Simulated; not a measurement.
Inside a calculation. Model: hydrogen passivation and dissociation of interface defects with a spread of activation energies. Computed by a small Python program that keeps every step. Command: `OMP_NUM_THREADS=1 python calculate.py 3017443 3017444 out.jsonl passivation walk`. One thread of a shared host (Intel(R) Xeon(R) Processor @ 2.30GHz), about 0.01 s of CPU time with the checks. Intermediate numbers are printed to about 6 digits and carried at full precision; extremes and crossings named in words are read from the listed rows.

All defects start passivated and lose hydrogen by HP -> P + H; no hydrogen is supplied. Activation energies are normally distributed.

Inputs (values chosen for the exercise, close to those used for dangling bonds at Si/SiO2):

| quantity | value | unit |
|---|---|---|
| defect density N_0 | 2.1e+12 | cm^-2 |
| mean dissociation energy E_d | 2.68 | eV |
| spread s_d | 0.096 | eV |
| prefactor k_d0 | 4.2e+12 | 1/s |
| anneal temperature T | 870 | K |
| anneal time t | 190 | s |

Ambient: vacuum.

Constants: k_B = 8.617333262e-05 eV/K.

## Sites at the mean energies

b = k_d0 exp(-E_d/k_B T); the active share of one kind of site is 1 - exp(-b t).

dissociation rate b = 0.00125434 1/s

active share, single energy = 0.212053

## A five-point average

Gauss-Hermite nodes for a unit normal variable, z = 0, +/-1.355626, +/-2.856970 with weights 0.533333, 0.222076, 0.011257; the energy is E_d + s_d z.

Nodes:

| z | weight | energy (eV) | rate (1/s) | active share |
|---|---|---|---|---|
| -2.856970 | 0.011257 | 2.40573 | 4.86648e-02 | 0.999904 |
| -1.355626 | 0.222076 | 2.54986 | 7.11700e-03 | 0.741337 |
| 0.000000 | 0.533333 | 2.68000 | 1.25434e-03 | 0.212053 |
| 1.355626 | 0.222076 | 2.81014 | 2.21072e-04 | 0.041134 |
| 2.856970 | 0.011257 | 2.95427 | 3.23308e-05 | 0.006124 |

active share, five points = 0.298188

## Average over the spread

Full average: z from -5 to 5 in steps of 0.125 with normalised weights exp(-z^2/2), energy = mean + spread x z.

active share = 0.296595

active defects = 6.22850e+11 cm^-2

The spread changes the active share from 0.212 to 0.297.

## Isochronal anneals

The formulas are those given above.

Same time, other temperatures:

| T (K) | b (1/s) | active share, single energy | active share, spread |
|---|---|---|---|
| 700 | 2.12862e-07 | 4.04430e-05 | 1.43335e-04 |
| 750 | 4.11568e-06 | 7.81674e-04 | 2.33257e-03 |
| 800 | 5.49531e-05 | 1.03868e-02 | 2.54817e-02 |
| 850 | 5.40910e-04 | 9.76682e-02 | 1.68058e-01 |
| 900 | 4.12962e-03 | 5.43710e-01 | 5.54033e-01 |
| 950 | 2.54548e-02 | 9.92065e-01 | 9.05066e-01 |
| 1000 | 1.30811e-01 | 1.00000e+00 | 9.94374e-01 |
| 1050 | 5.75195e-01 | 1.00000e+00 | 9.99924e-01 |
| 1100 | 2.21063e+00 | 1.00000e+00 | 1.00000e+00 |

Hydrogen is lost over a window: solving the same formulas, the share goes from 10 to 90 % within 114 K with the spread and 78 K without, since weakly bound sites go early and strongly bound ones late; half is lost near 894 K, where k_B T ln(k_d0 t) is about E_d.

## Isothermal kinetics

Times are decades about 1/b of the mean site. The last column is the part of the change still to come; rows stop once it is below 1e-5.

Against time:

| t (s) | active share, single energy | active share, spread | unreacted part |
|---|---|---|---|
| 0.8 | 1.00297e-03 | 2.26478e-03 | 9.97735e-01 |
| 8 | 9.98454e-03 | 2.16256e-02 | 9.78374e-01 |
| 80 | 9.54767e-02 | 1.62291e-01 | 8.37709e-01 |
| 800 | 6.33396e-01 | 6.10061e-01 | 3.89939e-01 |
| 8000 | 9.99956e-01 | 9.56264e-01 | 4.37362e-02 |
| 80000 | 1.00000e+00 | 9.99400e-01 | 5.99535e-04 |

A single energy finishes within about two decades of time. With the spread the unreacted part is 0.98 at 8 s and still 0.044 at 8000 s, where one energy leaves 4.4e-5: a width of s/k_B T = 1.28 in ln(rate) stretches the decay markedly.

Checks made by the program: the average on a grid twice as fine (relative difference 5e-08).
